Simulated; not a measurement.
# Gas equilibrium in the Si-H-Cl system over solid silicon: deposition, etching and selectivity, step by step

A worked calculation. Computed by a small Python program that keeps every step. Command: `OMP_NUM_THREADS=1 python calculate.py 3006861 3006862 out.jsonl sicl walk`. One thread of a shared host (Intel(R) Xeon(R) Processor @ 2.30GHz), about 0.1 s of CPU time with the checks. Intermediate numbers are printed to about 6 digits and carried at full precision; extremes and crossings named in words are read from the listed rows.

Ideal gas over pure silicon; species H2, HCl, SiCl4, SiHCl3, SiH2Cl2, SiCl2; Cl2 and SiH4 are negligible. Pressures in bar.

Inputs (values chosen for the exercise, modelled on the Si-H-Cl system):
```
quantity                       value  unit
temperature T                   1450     K
pressure p                      0.01   bar
source per H2 in the feed y_s   0.01     -
HCl per H2 in the feed y_h     0.004     -
start: log10 p(HCl)/bar           -3     -
largest number of steps           60     -
```

Silicon source: SiH2Cl2.

dH of formation from Si, H2, Cl2 (kJ/mol): HCl -94.37, SiCl4 -659.3, SiHCl3 -497.6, SiH2Cl2 -326, SiCl2 -170.3

dS of formation (J/(mol K)): HCl 6.12, SiCl4 -129, SiHCl3 -104, SiH2Cl2 -90.5, SiCl2 35.4

Constants: R = 8.314462618 J/(mol K).

## Equilibrium constants

K_i = exp[-(dH_i - T dS_i)/(R T)]. Eliminating Cl2 with HCl, a species SiH_a Cl_c has p = K_i K_HCl^(-c) p(HCl)^c p(H2)^((a - c)/2) =: Q_i p(HCl)^c p(H2)^((a - c)/2).

log10 K_i: HCl 3.7192, SiCl4 17.0119, SiHCl3 12.4928, SiH2Cl2 7.0164, SiCl2 7.9838

log10 Q_i: SiCl4 2.13524, SiHCl3 1.33531, SiH2Cl2 -0.42194, SiCl2 0.54546

## Ratios in the feed

Per H2: Cl = 2 y_s + y_h, H = 2 + 2 y_s + y_h, Si = y_s. Cl/H is conserved; Si/Cl is not.

Cl/H = 0.0118577

Si/Cl in the feed = 0.416667

## Solving for the gas

Two unknowns: for a trial p(HCl), p(H2) follows from the sum of pressures = p; the residual is r = log10[(sum c p)/(2 p(H2) + sum a p)] - log10(Cl/H), the sums running over all species with c chlorine and a hydrogen atoms, HCl included. Newton steps in log10 p(HCl) with a backward difference of 1e-6; where no p(H2) fits (a dash) the trial is lowered by 0.5 and later steps stay below it, by halving; the larger root for p(H2) is taken; stop at |r| < 1e-10.

Iteration:
```
step  log10 p(HCl)  p(H2) (bar)   residual r
1         -3.00000   0.00858631  9.29808e-01
2         -3.53867   0.00968026  1.77037e-01
3         -3.68594   0.00977862  4.32854e-03
4         -3.68971   0.00978067  2.28715e-06
5         -3.68972   0.00978067            0
```

partial pressures (bar): H2 0.00978067, HCl 2.04307e-04, SiCl4 2.48678e-09, SiHCl3 1.88708e-08, SiH2Cl2 1.57990e-08, SiCl2 1.49852e-05

converged (1 yes, 0 no) = 1

The main silicon carrier is SiCl2, with 100 % of the gaseous silicon.

## Deposition or etching

(Si/Cl) in equilibrium = sum of silicon species/(sum c p). Yield = 1 - (Si/Cl)eq/(Si/Cl)feed: positive for deposition, negative for etching. The feed is at the boundary when y_s/(Cl per H2) equals the equilibrium ratio.

Si/Cl in equilibrium = 0.0640951

equilibrium yield = 0.846172

share of chlorine as HCl = 0.871708

Up to 85 % of the silicon fed can deposit.

## Temperature

The formulas are those given above.

Shares of the gaseous silicon, Si/Cl and yield (1 - (Si/Cl)eq/(Si/Cl)feed):
```
T (K)     SiCl4    SiHCl3    SiH2Cl2     SiCl2     Si/Cl     yield
900    0.511786  0.452178  0.0266854  0.009351  0.216306  0.480866
1000   0.441264  0.434234  0.0325800  0.091922  0.136807  0.671664
1100   0.198949  0.273235  0.0318816  0.495934  0.069247  0.833807
1200   0.027503  0.064120  0.0138993  0.894478  0.053724  0.871063
1300   0.002978  0.011667  0.0045881  0.980767  0.056469  0.864475
1400   0.000407  0.002514  0.0016644  0.995415  0.061525  0.852340
1500   0.000071  0.000657  0.0006846  0.998587  0.066606  0.840147
1600   0.000016  0.000202  0.0003140  0.999468  0.071386  0.828674
```

Si/Cl in equilibrium is least among these rows at 1200 K (0.0537), where the yield peaks at 0.871. On the cool side the chlorosilanes are stable and hold silicon; on the hot side SiCl2, favoured by entropy, takes it back (0.9 % of the gaseous silicon at 900 K, 99.9 % at 1600 K).

## Source concentration

No added HCl in this table; deposit per H2 = y_s x yield.

At T and p:
```
y_s        Cl/H     Si/Cl     yield  deposit per H2
0.001  0.000999  0.006840  0.986320        0.000986
0.003  0.002991  0.019483  0.961034        0.002883
0.01   0.009901  0.055544  0.888912        0.008889
0.03   0.029126  0.120724  0.758551        0.022757
0.06   0.056604  0.174926  0.650147        0.039009
0.1    0.090909  0.216470  0.567059        0.056706
0.2    0.166667  0.268536  0.462927        0.092585
0.35   0.259259  0.303252  0.393496        0.137723
```

The yield falls from 0.986 to 0.393 as the chlorine content rises, because the chlorides go as higher powers of p(HCl). The deposit per H2 still rises in the last row.

Checks made by the program: sum of pressures and Cl/H (relative difference below 1e-10).
